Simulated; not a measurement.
Inside a calculation: Schottky barriers and band offsets from neutrality levels. Values are carried at full precision from step to step, so a last printed digit may differ when a step is redone from the rounded ones.

Pinning factor S = 1/(1 + 0.1 (eps - 1)^2); depth of the neutrality level below vacuum PhiN = chi + Eg - EN. Barrier for electrons phi_n = S (WM - PhiN) + (PhiN - chi), for holes phi_p = Eg - phi_n; effective work function PhiN + S (WM - PhiN).

Constants: e^2/(4 pi eps0) = 14.39964547 eV angstrom.

Values chosen for the exercise: Eg1 = 0.36 eV (gap of material 1, near InAs); chi1 = 4.94 eV (its electron affinity); eps1 = 12.34 (its optical dielectric constant); EN1 = 0.51 eV (its neutrality level above the valence top); WM = 3.87 eV (work function of a metal); Eg2 = 5.78 eV (gap of material 2, near HfO2); chi2 = 2.46 eV (its electron affinity); eps2 = 3.94 (its optical dielectric constant); EN2 = 3.82 eV (its neutrality level above the valence top); dl = 1.8 angstrom (width of the interface dipole layer); ei = 1 (its dielectric constant).

## Barrier of a metal contact

Compare with the Schottky-Mott value WM - chi (S = 1) and full pinning (S = 0).

S = 0.0722
PhiN = 4.790 eV
phi_n = -0.216 eV
phi_p = 0.576 eV
phi_n for S = 1 and S = 0 (eV): -1.070  -0.150

The barrier lies 7 % of the way from the pinned to the Schottky-Mott value. A negative barrier means an accumulated, ohmic contact.

## Band offsets of two materials

Offset of the conduction edges, dEc = Ec(2) - Ec(1) = (chi1 - PhiN1) - (chi2 - PhiN2) + S (PhiN1 - PhiN2), PhiN = chi + Eg - EN, S = 1/(1 + 0.1 (eps - 1)^2) of the material with the wider gap; dEv = Ev(1) - Ev(2) = Eg2 - Eg1 - dEc.

Compare with the affinity rule (S = 1) and aligned neutrality levels (S = 0).

PhiN1, PhiN2 (eV): 4.790  4.420

S = 0.5364
dEc = 2.308 eV
dEv = 3.112 eV
dEc for S = 1 and S = 0 (eV): 2.480  2.110

As a gate insulator on material 1, material 2 should offer 1 eV at each edge; it does at both (smaller barrier 2.31 eV, for electrons).

## The density of gap states that S implies

S and PhiN are those of material 1, from the metal contact. In the picture of a dipole layer, S = 1/(1 + 4 pi (e^2/4 pi eps0) D dl/ei) with D states per area and energy. The charge in the gap states is D (WM - PhiN) S electrons missing per area, and the dipole step is (1 - S)(WM - PhiN). 1 angstrom^-2 = 1e16 cm^-2.

D = 3.948e+14 1/(cm^2 eV)
electrons missing from the gap states (negative: in excess) = -2.62e+13 cm^-2
dipole step = -0.854 eV

A surface holds about 1e15 atoms per cm^2, so 2.6 % of an electron per atom makes this step.

## Checks

- Offset for S = 1 against the difference of the affinities (eV): both 2.480.

Run: a small program, `OMP_NUM_THREADS=1 python calculate.py 1880381 1880382 out.jsonl`; Intel(R) Xeon(R) Processor @ 2.30GHz, one thread, shared host; about 0.01 s of CPU time with all checks.
